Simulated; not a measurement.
Low-temperature mobility of a two-dimensional electron gas with static screening: one step, computed by a small program.

One subband is filled, the gas is degenerate and scatters at the Fermi circle; one permittivity serves on both sides of the interface. All formulas are in SI units, masses times m_0. Piezoelectric and polar phonons are left out, and n_s is taken as set by a gate, independent of N_i.

Task: Remote charges. Form factors with u = q/b: screening G(q) = [1 + 9u/8 + 3u^2/8]/(1 + u)^3, remote charge P(q) = exp(-q d)/(1 + u)^3. Dielectric function eps(q) = 1 + q_TF G(q)/q, with q = 2 k_F sin(theta/2). Remote charges: <|U|^2> = N_i [e^2 P(q)/(2 eps eps_0 q)]^2. 1/tau_t = (m/(pi hbar^3)) int_0^pi (1 - cos theta) <|U|^2>/eps(q)^2 dtheta; the quantum rate 1/tau_q drops the factor (1 - cos theta); 200 Gauss-Legendre points in s with theta = pi s^2, s from 0 to 1; mu = e tau_t/m.

Inputs (values chosen for the exercise, modelled on a GaAs heterojunction): in-plane mass m = 0.0671 m_0; mass across the layer m_z = 0.0663 m_0; permittivity eps = 13; roughness height Delta = 0.38 nm; correlation length Lambda = 2.1 nm; remote charge density N_i = 5.1e+11 1/cm^2; distance d of the charges from the interface = 15 nm.

Wave function: Fang-Howard. Roughness spectrum: Gaussian.

k_F = 0.4118811 1/nm

b = 0.5241990 1/nm

q_TF = 0.1950779 1/nm

effective field F = 0.1966801 MV/cm

Constants: m_0 = 9.1093837015e-31 kg; hbar = 1.054571817e-34 J s; e = 1.602176634e-19 C; eps_0 = 8.8541878128e-12 F/m.

Give: tau_t, charges; tau_q, charges; remote-charge mobility; tau_t/tau_q, charges.

Result:

tau_t, charges = 225.2 ps

tau_q, charges = 0.6660 ps

remote-charge mobility = 5.904e+06 cm^2/(V s)

tau_t/tau_q, charges = 338.2

Caution: E_F exceeds 1.1 (hbar^2 e^2 F^2/2 m_z)^(1/3), of the order of the first subband spacing (1.75 times that in a triangular well, less with self-consistent band bending), so a second subband may fill.

Run time: the run behind this took 0.03 s on one thread of Intel Xeon at 2.3 GHz. The host was shared with other jobs, which can slow a run.
